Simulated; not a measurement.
Inside a calculation. Model: current of a Schottky diode by thermionic-emission-diffusion theory, and its read-back from I-V-T and C-V data. Computed by a small Python program that keeps every step. Command: `OMP_NUM_THREADS=1 python calculate.py 3029089 3029090 out.jsonl schottky walk`. One thread of a shared host (Intel(R) Xeon(R) Processor @ 2.30GHz), about 0.01 s of CPU time with the checks. Intermediate numbers are printed to about 5 digits and carried at full precision; extremes and crossings named in words are read from the listed rows.

Full ionisation, no tunnelling, no recombination current. V is the voltage across the junction itself, forward positive.

Inputs (values chosen for the exercise, modelled on n-type Ga2O3): Richardson constant A* = 33.9 A/(cm^2 K^2); effective density of states at 300 K, N_c = 3.5e+18 1/cm^3; permittivity eps = 10.2; mobility mu = 110 cm^2/(V s); barrier without image force phi_0 = 1.2 eV; doping N = 6.5e+15 1/cm^3; series resistance R_s = 2.6 milliohm cm^2; junction voltage V = 0.44 V; temperature T = 200 K.

Barrier: uniform.

Constants: k_B = 8.617333262e-05 eV/K; e = 1.602176634e-19 C; eps_0 = 8.8541878128e-12 F/m.

## Barrier at the given bias

N_c(T) = N_c (T/300 K)^(3/2); V_bi = phi_0 - (k_B T/e) ln(N_c(T)/N); surface field F = sqrt(2 e N (V_bi - V - k_B T/e)/(eps eps_0)); image lowering d_phi = sqrt(e F/(4 pi eps eps_0)); effective barrier phi = phi_0 - d_phi.

built-in voltage V_bi = 1.1021 V

surface field F = 38.564 kV/cm

image lowering = 23.333 meV

effective barrier phi = 1.1767 eV

## Current

Collection velocity v_R = A* T^2/(e N_c(T)); diffusion velocity v_D = mu F; J = e N_c(T) v_R/(1 + v_R/v_D) exp(-phi/k_B T) [exp(e V/k_B T) - 1]. Terminal voltage V + J R_s.

v_R = 4.4424e+06 cm/s

v_D = 4.2421e+06 cm/s

current density J = 1.8109e-13 A/cm^2

terminal voltage = 0.44 V

v_D/v_R = 0.955: both steps matter. Caution: leakage and recombination would swamp a current this small.

## Read-back from the I-V curve

Ideality n = (e/k_B T)/(d ln J/dV) by a central difference of +/- 1 mV; J_0 = J exp(-e V/(n k_B T)); apparent barrier phi_IV = k_B T ln(A* T^2/J_0); a C-V plot gives phi_CV = phi_0, the mean without lowering.

ideality factor n = 1.0161

extrapolated J_0 = 2.2206e-24 A/cm^2

apparent barrier phi_IV = 1.1820 eV

phi_CV - phi_IV = 17.972 meV

n exceeds 1 because forward bias lowers the field, which weakens the image lowering and v_D.

## Temperature series and Richardson plot

A least-squares line of ln(J_0/T^2) against 1/(k_B T) gives a barrier (minus the slope) and a Richardson constant (exp of the intercept).

At the same junction voltage:
```
T (K)  1/k_B T (1/eV)       n  J_0 (A/cm^2)  phi_IV (eV)  ln(J_0/T^2)
200            58.023  1.0161    2.2206e-24       1.1820      -65.061
250            46.418  1.0195    2.6603e-18       1.1856      -51.511
300            38.682  1.0235    3.1762e-14       1.1895      -42.488
350            33.156  1.0283    2.7024e-11       1.1936      -36.050
400            29.011  1.0341    4.3925e-09       1.1978      -31.226
450            25.788  1.0413    2.3632e-07       1.2021      -27.477
```

barrier from the Richardson plot = 1.1660 eV

Richardson constant from the plot = 13.504 A/(cm^2 K^2)

From 200 to 450 K n goes from 1.016 to 1.041 and phi_IV from 1.182 to 1.202 eV. The plot returns 1.166 eV against phi_0 = 1.2 and a constant 0.398 times the true A*: the diffusion step lowers the prefactor.

## Forward curve with series resistance

Terminal voltage V + J R_s; apparent ideality from neighbouring rows, (e/k_B T) dV_terminal/d ln J.

Forward curve; the last column belongs to the interval up to the next row:
```
V (V)  J (A/cm^2)  terminal voltage (V)  apparent n
0.267  9.1226e-18                0.2670      1.0137
0.371  3.5113e-15                0.3710      1.0158
0.474  1.2610e-12                0.4740      1.0186
0.578  4.7148e-10                0.5780      1.0229
0.682  1.7201e-07                0.6820      1.0297
0.785  5.7036e-05                0.7850      1.0432
0.889  1.8598e-02                0.8890      1.2128
0.993  5.0169e+00                1.0060           -
```

The resistance takes over where J R_s exceeds k_B T/e, at J = 6.63 A/cm^2, which these rows hardly reach.

Checks made by the program: v_D = mu F against the drift-diffusion integral over the parabolic barrier, a ratio 2 y Dawson(y) with y^2 = (V_bi - V)/(k_B T/e) - 1 (relative difference 1e-02).
